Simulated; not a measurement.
Competing polymorphs of an oxide film: bulk, surface, grain-boundary, dopant and field terms: one step, computed by a small program. Command: `OMP_NUM_THREADS=1 python calculate.py 3000966 3000967 out.jsonl polymorph walk`. One thread of a shared host (Intel(R) Xeon(R) Processor @ 2.30GHz), about 0.01 s of CPU time with the checks.

Phases: monoclinic m (reference), polar orthorhombic o, tetragonal t. Free energies per formula unit (f.u.); 1 J/m^2 x angstrom^3/nm = 6.241509 meV.

Task: Phase shares in a spread of grain sizes. With G = b + gamma Omega A (b the bulk free energy per formula unit, A the area per volume), two phases i, j cross at A_ij = (b_j - b_i)/(Omega (gamma_i - gamma_j)); o has a window only if A_mo < A_ot. Grain radii are log-normal by volume with median R and width sigma; the share with A above A* is that with radius below R*, R* = f_b/(A* - 2/h) (all grains if A* <= 2/h), share = (1/2) erfc[-ln(R*/R)/(sqrt 2 sigma)]. Effective permittivity of a layer of thickness h built of such grains, taken in parallel: sum of share x eps; EOT = interlayer + 3.9 h/eps.

Inputs (values chosen for the exercise, of the order of those of hafnia and zirconia): surface energy of m = 2.63 J/m^2; surface energy of o = 2.13 J/m^2; surface energy of t = 1.78 J/m^2; grain-boundary energy over surface energy = 0.5; volume per formula unit Omega = 33.2 angstrom^3; film thickness h = 17 nm; grain radius R = 5.4 nm; temperature T = 700 K; width sigma of ln R = 0.5; interlayer thickness (SiO2) = 0.43 nm.

Geometry: columnar grains in a film.

permittivities of m, o, t: [17, 29, 39]

b (meV/f.u.): m 0.00, o 18.63, t 37.50

Give: volume shares; share of o; effective permittivity; equivalent oxide thickness.

Result:

volume shares: m 0.2128, o 0.5931, t 0.1941

share of o = 0.5931

effective permittivity = 28.39

equivalent oxide thickness = 2.765 nm

The spread of sizes mixes the phases: 41 % of the volume is not in the majority phase.
